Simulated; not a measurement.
Inside a calculation. Model: p-channel MOS with a buried SiGe layer: buried and surface channels.

A small program, about 0.03 s, one thread, Intel Xeon 2.30GHz (shared host): `OMP_NUM_THREADS=1 python calculate.py 2042153 2042154 out.jsonl` Printed values are rounded.

Gate, insulator, undoped silicon cap (tc), undoped SiGe layer (tw), n-type body with full ionisation. One permittivity for all semiconductor layers. u is the upward band bending at the top of the SiGe layer, where the buried holes p2 sit as a sheet; the surface holes p1 sit at the insulator. Each sheet is one two-dimensional band: p = D Vt ln(1 + exp(eta)), D = m m0 q/(pi hbar^2). E0 = Eg - Vt ln(Nc/Nd) is the height of the Fermi level above the valence edge in the neutral body. Cox = eps0 eox/tox.

Inputs (values chosen for the exercise); band and dielectric values close to those of silicon:
- T = 250 K (temperature)
- Eg = 1.14 eV (band gap)
- eps_r = 11.7 (relative permittivity)
- Nc = 2.15e19 cm^-3 (conduction-band density of states at T)
- eox = 3.9 (relative permittivity of the gate insulator (close to silicon dioxide))
- tox = 1.3 nm (insulator thickness)
- Nd = 9.8e17 cm^-3 (donor density of the body below the channel)
- Vfb = 0.29 V (flat-band voltage)
- x = 0.46 (germanium fraction of the buried layer)
- kv = 0.8 eV (valence-band offset per unit of x)
- tc = 4.5 nm (silicon cap thickness)
- tw = 8.8 nm (thickness of the SiGe layer)
- m1 = 0.52 m0 (density-of-states mass of holes at the surface)
- m2 = 0.33 m0 (density-of-states mass of holes in the SiGe)
- u1 = 85 cm^2/(V s) (hole mobility at the surface)
- u2 = 260 cm^2/(V s) (hole mobility in the SiGe)
- Eq = 0.04 eV (quantisation energy, taken equal in both channels)
- Vg = -1.19 V (gate voltage)

Constants: q = 1.602176634e-19 C, kB = 1.380649e-23 J/K, hbar = 1.054571817e-34 J s, m0 = 9.1093837015e-31 kg, Vt = kB T/q, eps0 = 8.8541878128e-14 F/cm where lengths are in cm. Results are converted to the units shown.

Range of the model: Fixed quantisation energies and sheet charges are rough: real levels rise with the field, and thin caps let the two channels merge.

## Starting value

u = 0.73 V.

u at the start = 0.73 V

## Iteration 1: new u

Depletion below the SiGe: u - Vt = q Nd W^2/(2 eps0 eps_r) + q Nd W tw/(eps0 eps_r); N_dep = Nd W; eta2 = (u + kv x - Eq - E0)/Vt; us = u + q (N_dep + p2) tc/(eps0 eps_r); eta1 = (us - Eq - E0)/Vt; Vg = Vfb - us - q (N_dep + p1 + p2)/Cox. Newton step u(new) = u - (Vg(u) - Vg)/s, s = dVg/du by central differences over 1e-6 V.

W = 23.0165 nm
N_dep = 2.25562e12 cm^-2
p2 = 1.17972e12 cm^-2
us = 0.969088 V
p1 = 5.74583e9 cm^-2
Vg(u) = -0.886643 V
s = -7.20393
u after iteration 1 = 0.772110 V

## Iteration 2: new u

As before.

W = 23.8781 nm
N_dep = 2.34005e12 cm^-2
p2 = 4.42959e12 cm^-2
us = 1.24325 V
p1 = 2.82033e13 cm^-2
Vg(u) = -3.06272 V
s = -127.187
u after iteration 2 = 0.757386 V

## Iteration 3: new u

As before.

W = 23.5794 nm
N_dep = 2.31078e12 cm^-2
p2 = 2.99206e12 cm^-2
us = 1.12645 V
p1 = 4.86223e12 cm^-2
Vg(u) = -1.44957 V
s = -73.8416
u after iteration 3 = 0.753870 V

## Course of the iteration

Stop when the step is below 1e-10 V, or after 40 iterations.

Course of the iteration:
```
iteration	u before the step (V)	step (V)
1	0.73	0.0421
2	0.772110	-0.0147
3	0.757386	-3.52e-3
4	0.753870	-1.16e-3
5	0.752713	-1.27e-4
6	0.752586	-1.38e-6
7	0.752585	-1.61e-10
8	0.752585	< 1e-14
```

Converged in 8 iterations.

## Hole sheets and mean mobility

converged u = 0.752585 V

Depletion below the SiGe: u - Vt = q Nd W^2/(2 eps0 eps_r) + q Nd W tw/(eps0 eps_r); N_dep = Nd W; eta2 = (u + kv x - Eq - E0)/Vt; us = u + q (N_dep + p2) tc/(eps0 eps_r); eta1 = (us - Eq - E0)/Vt; Vg = Vfb - us - q (N_dep + p1 + p2)/Cox. Share p2/(p1 + p2); mean mobility (u1 p1 + u2 p2)/(p1 + p2); field in the cap q (N_dep + p2)/(eps0 eps_r).

p2 = 2.58929e12 cm^-2
p1 = 1.52654e12 cm^-2
share in the SiGe = 62.9104 %
mean mobility = 195.093 cm^2/(V s)
field in the cap = 0.756356 MV/cm
drop across the cap = 0.340360 V

The drop across the cap is 0.925 of the offset kv x = 0.368 eV, so the surface is the shallower well for holes.
